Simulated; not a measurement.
Gas equilibrium in the Si-H-Cl system over solid silicon: deposition, etching and selectivity. Changing the HCl per H2 in the feed y_h. Computed by a small Python program. Command: `OMP_NUM_THREADS=1 python calculate.py 3015792 3015793 out.jsonl sicl sweep`. One thread of a shared host (Intel(R) Xeon(R) Processor @ 2.30GHz), about 0.5 s of CPU time with the checks.

Ideal gas over pure silicon; species H2, HCl, SiCl4, SiHCl3, SiH2Cl2, SiCl2; Cl2 and SiH4 are negligible. Pressures in bar.

Inputs (values chosen for the exercise, modelled on the Si-H-Cl system): temperature T = 960 K; pressure p = 0.01 bar; source per H2 in the feed y_s = 0.16; start: log10 p(HCl)/bar = -3; largest number of steps = 60.

Silicon source: SiHCl3.

dH of formation from Si, H2, Cl2 (kJ/mol): HCl -94.81, SiCl4 -659.3, SiHCl3 -500.7, SiH2Cl2 -323.6, SiCl2 -171

dS of formation (J/(mol K)): HCl 5.97, SiCl4 -125, SiHCl3 -105, SiH2Cl2 -92, SiCl2 37

Constants: R = 8.314462618 J/(mol K).

Method:
- Per H2: Cl = 3 y_s + y_h, H = 2 + 1 y_s + y_h, Si = y_s. Cl/H is conserved; Si/Cl is not.
- K_i = exp[-(dH_i - T dS_i)/(R T)]. Eliminating Cl2 with HCl, a species SiH_a Cl_c has p = K_i K_HCl^(-c) p(HCl)^c p(H2)^((a - c)/2) =: Q_i p(HCl)^c p(H2)^((a - c)/2).
- Two unknowns: for a trial p(HCl), p(H2) follows from the sum of pressures = p; the residual is r = log10[(sum c p)/(2 p(H2) + sum a p)] - log10(Cl/H), the sums running over all species with c chlorine and a hydrogen atoms, HCl included.
- Newton steps in log10 p(HCl) with a backward difference of 1e-6; where no p(H2) fits (a dash) the trial is lowered by 0.5 and later steps stay below it, by halving; the larger root for p(H2) is taken; stop at |r| < 1e-10.
- (Si/Cl) in equilibrium = sum of silicon species/(sum c p). Yield = 1 - (Si/Cl)eq/(Si/Cl)feed: positive for deposition, negative for etching. The feed is at the boundary when y_s/(Cl per H2) equals the equilibrium ratio.

One run for each value:
```
HCl per H2 in the feed y_h  equilibrium yield  Si/Cl in equilibrium  Si/Cl in the feed  share of chlorine as HCl
0.032                                 0.18787               0.25379            0.31250                  0.051144
0.042                                 0.17176               0.25387            0.30651                  0.050612
0.056                                 0.14921               0.25397            0.29851                  0.049897
0.074                                 0.12021               0.25409            0.28881                  0.049025
0.098                                 0.08155               0.25424            0.27682                  0.047938
0.130                                 0.03001               0.25442            0.26230                  0.046609
0.170                                -0.03440               0.25462            0.24615                  0.045114
0.230                                -0.13100               0.25487            0.22535                  0.043158
0.300                                -0.24367               0.25511            0.20513                  0.041222
```

Over the rows, equilibrium yield falls from 0.188 to -0.244; Si/Cl in equilibrium rises from 0.2538 to 0.2551 (exponent d ln y / d ln x 0.0011 between the first rows and 0.0035 between the last); Si/Cl in the feed falls from 0.312 to 0.205 (exponent d ln y / d ln x -0.071 between the first rows and -0.35 between the last). Added HCl lowers Si/Cl of the feed, which meets that of the equilibrium between y_h = 0.13 and 0.17, the boundary between growth and etching.

Caution (all rows): at this temperature surface kinetics limit the rate, and the equilibrium yield only bounds the size of the real one.
